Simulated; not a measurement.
# Speciation in dilute and buffered hydrofluoric acid, oxide etch rate and bath loading, step by step

A worked calculation. Computed by a small Python program that keeps every step. Command: `OMP_NUM_THREADS=1 python calculate.py 3120171 3120172 out.jsonl hfetch walk`. One thread of a shared host (Intel(R) Xeon(R) Processor @ 2.30GHz), about 0.01 s of CPU time with the checks. Intermediate numbers are printed to about 5 digits and carried at full precision; extremes and crossings named in words are read from the listed rows.

Concentrations stand for activities, NH4+ and Cl- are spectators, and water ionisation is neglected. H, F and HF2 denote the ions H+, F- and HF2-. The base temperature is 298 K.

Inputs (values chosen for the exercise, of the order of those for thermal oxide at room temperature): HF added = 1.7 mol/L; NH4F added = 0 mol/L; HCl added = 0.46 mol/L; K1 = [H][F]/[HF] = 0.000713 mol/L; K2 = [HF2]/([HF][F]) = 4.14 L/mol; K3 = [H2F2]/[HF]^2 = 0 L/mol; rate constant of neutral HF k_a = 10 nm L/(min mol); rate constant of HF2 k_b = 66 nm L/(min mol); activation energy = 0.35 eV; temperature error = 2.7 K; oxide removed per wafer = 2.7 nm; wafer diameter = 20 cm; bath volume = 40 L; wafers processed = 500.

Constants: k_B = 8.617333262e-05 eV/K.

## One trial

Fluoride balance: [HF] + [F] + 2 [HF2] + 2 [H2F2] = HF added + NH4F added. Acid balance: [H] + [HF] + [HF2] + 2 [H2F2] = HF added + HCl added. For a trial [H], [HF] = [H][F]/K1, and the fluoride balance is a quadratic in [F]. Take pH = 3. The residual is the left side of the acid balance less the right.

[F] = 0.29290 mol/L

[HF] = 0.41080 mol/L

[HF2] = 0.49815 mol/L

[H2F2] = 0 mol/L

residual = -1.2500 mol/L

The residual is negative, so the pH lies below 3.

## Bisection in pH

Ten halvings of the interval from -1 to 7; a positive residual moves the lower end up.

Steps:
```
step      low      high  trial pH  residual (mol/L)
1     -1.0000  7.000000    3.0000       -1.2500e+00
2     -1.0000  3.000000    1.0000       -4.4173e-01
3     -1.0000  1.000000    0.0000        5.3045e-01
4      0.0000  1.000000    0.5000       -1.7276e-01
5      0.0000  0.500000    0.2500        8.5610e-02
6      0.2500  0.500000    0.3750       -6.0366e-02
7      0.2500  0.375000    0.3125        7.7472e-03
8      0.3125  0.375000    0.3438       -2.7436e-02
9      0.3125  0.343750    0.3281       -1.0137e-02
10     0.3125  0.328125    0.3203       -1.2696e-03
```

## Equilibrium

The root is refined to 1e-13 in pH = -log10 [H].

pH = 0.31920

[F] = 0.0024735 mol/L

[HF] = 1.6635 mol/L

[HF2] = 0.017034 mol/L

[H2F2] = 0 mol/L

The largest share of the fluorine, 98 %, is in HF.

## Etch rate

Rate = k_a ([HF] + 2 [H2F2]) + k_b [HF2], an empirical two-term form. Time = oxide/rate; a temperature error changes the rate by exp((E_a/k_B)(1/298 - 1/(298 + error))) - 1.

etch rate = 17.759 nm/min

share of HF2 in the rate = 6.3306 %

etch time = 9.1222 s

rate change from the temperature error = 13.018 %

## Trading HF for NH4F at fixed fluoride

Total fluoride is held at HF + NH4F added, without HCl; x is the share added as HF.

Against x:
```
x         pH  [F] (mol/L)  [HF] (mol/L)  [HF2] (mol/L)  rate (nm/min)
0.05  5.2736       1.5415        0.0115        0.07348          4.965
0.15  4.6163       1.2318        0.0418        0.21318         14.488
0.30  3.9759       0.7986        0.1184        0.39149         27.022
0.40  3.5683       0.5484        0.2078        0.47188         33.223
0.50  3.1487       0.3489        0.3475        0.50184         36.596
0.60  2.7308       0.2093        0.5455        0.47260         36.647
0.75  2.1329       0.0895        0.9248        0.34282         31.875
0.90  1.5127       0.0309        1.3294        0.16985         24.505
1.00  1.0476       0.0122        1.5330        0.07741         20.439
```

[HF2] is largest at x = 0.5 and the rate at x = 0.6 among these rows; HF2 needs both HF and F. At its best the mixture etches 1.79 times as fast as HF alone.

## Bath loading

Loading: SiO2 + 6 HF -> 2 H + SiF6(2-) + 2 H2O. With y mol/L of oxide dissolved, 6 y of fluoride is bound and 4 y of acid is used up: the balances use fluoride - 6 y and acid - 4 y. y = wafers x area x thickness x 0.03745 mol/cm^3/volume, one face of each wafer.

oxide dissolved y = 0.039708 mmol/L

pH after loading = 0.31914

rate after loading = 17.756 nm/min

change of the rate = -0.015219 %

Checks made by the program: charge balance [H] + [NH4] = [F] + [HF2] + [Cl] (relative difference below 1e-10).
